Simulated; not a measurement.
Crystal pulling from the melt: segregation, interface stability, heat balance and point-defect regime. Changing the pull rate V. Computed by a small Python program. Command: `OMP_NUM_THREADS=1 python calculate.py 3000117 3000118 out.jsonl pull sweep`. One thread of a shared host (Intel(R) Xeon(R) Processor @ 2.30GHz), about 0.02 s of CPU time with the checks.

A dilute solute; steady pulling with a flat interface unless it is found unstable.

Inputs (values chosen for the exercise, modelled on antimony in silicon): equilibrium coefficient k0 = 0.022; initial melt concentration C0 = 1.9e+19 1/cm^3; diffusivity in the melt D = 0.0002 cm^2/s; kinematic viscosity nu = 0.0034 cm^2/s; crystal rotation = 20 rpm; gradient in the melt G_L = 15 K/cm; solid conductivity k_S = 23.5 W/(m K); melt conductivity k_L = 55 W/(m K); latent heat per volume L = 4260 J/cm^3; melting point T_m = 1685 K; interface energy gamma = 0.34 J/m^2; frozen fraction g = 0.52; critical ratio xi_c = 0.13 mm^2/(min K).

Loss from the melt surface: none.

Constants: k_B = 1.380649e-23 J/K.

Method:
- delta = 1.61 D^(1/3) nu^(1/6) omega^(-1/2), omega = 2 pi rpm/60; k_eff = k0/[k0 + (1 - k0) exp(-V delta/D)] (Burton, Prim and Slichter); the melt at the interface is enriched by k_eff/k0.
- Axial profile: C_s = k_eff C0 (1 - g)^(k_eff - 1); bulk melt C_L = C_s/k_eff. Usable fraction: the g at which C_s has changed by 30 % from its first value (0.99 at most).
- k_S G_S = k_L G_L + L V; the largest rate for this G_S, with G_L = 0, is k_S G_S/L. Voronkov: the crystal grows vacancy-rich if V/G_S > xi_c and interstitial-rich if below; at fixed G_L the neutral rate solves V = xi_c G_S(V).
- Liquidus slope per concentration (van 't Hoff): |m| = k_B T_m^2 (1 - k0)/L. Solute gradient at the interface: G_C = (V/D) C_s (1 - k0)/k0. Constitutional supercooling sets in when |m| G_C > G_L. Critical C_s from the equality.
- Mullins-Sekerka for a thick solute layer: a ripple of wave number w grows if S(w) = -Gam w^2 - G* + |m| G_C (w* - V/D)/(w* - (1 - k0) V/D) > 0, Gam = gamma T_m/L, G* = (k_S G_S + k_L G_L)/(k_S + k_L), w* = V/(2D) + sqrt((V/(2D))^2 + w^2).
- The critical C_s is that at which the maximum of S over w is zero.

One run for each value; columns: (1) pull rate V (mm/min); (2) k_eff; (3) V/G_S (mm^2/(min K)); (4) critical C_s (1/cm^3); (5) critical C_s, Mullins-Sekerka (1/cm^3); (6) gradient in the solid G_S (K/cm):
```
(1)       (2)     (3)        (4)        (5)    (6)
0.10  0.02246  0.0262  4.499e+19  6.583e+19   38.1
0.15  0.02269  0.0378  3.000e+19  4.481e+19   39.6
0.36  0.02369  0.0783  1.250e+19  2.028e+19   46.0
0.55  0.02463  0.1063  8.181e+18  1.422e+19   51.7
0.84  0.02614  0.1389  5.356e+18  1.026e+19   60.5
1.30  0.02872  0.1748  3.461e+18  7.606e+18   74.4
2.00  0.03312  0.2094  2.250e+18  5.908e+18   95.5
3.00  0.04055  0.2386  1.500e+18  4.858e+18  125.7
```

Give the missing row, pull rate V (mm/min) = 0.23.

Computed row; columns: (1) pull rate V (mm/min); (2) k_eff; (3) V/G_S (mm^2/(min K)); (4) critical C_s (1/cm^3); (5) critical C_s, Mullins-Sekerka (1/cm^3); (6) gradient in the solid G_S (K/cm):
```
(1)       (2)     (3)        (4)        (5)   (6)
0.23  0.02306  0.0547  1.956e+19  3.018e+19  42.1
```

Interpolating between the two neighbouring rows (the first column on a logarithmic scale, the others too where they are positive) misses most in gradient in the solid G_S (K/cm), by 1.3 %. Over the rows, k_eff rises from 0.0225 to 0.0406 (exponent d ln y / d ln x 0.025 between the first rows and 0.50 between the last); V/G_S (mm^2/(min K)) rises from 0.0262 to 0.239 (exponent d ln y / d ln x 0.90 between the first rows and 0.32 between the last); critical C_s (1/cm^3) falls from 4.50e19 to 1.50e18 (exponent d ln y / d ln x about -1.00 throughout). The exponent of critical C_s stays at -1: G_C is proportional to V. V/G_S grows more slowly than V because latent heat steepens G_S; its ceiling is k_S/L = 0.331 mm^2/(min K). It passes xi_c between 0.550 and 0.840 mm/min.

Caution (all rows): the onset wavelength exceeds the stirred boundary layer, so flow cuts off the solute field assumed in this theory.

Extremes, crossings and ranges named in words are read from the listed rows.
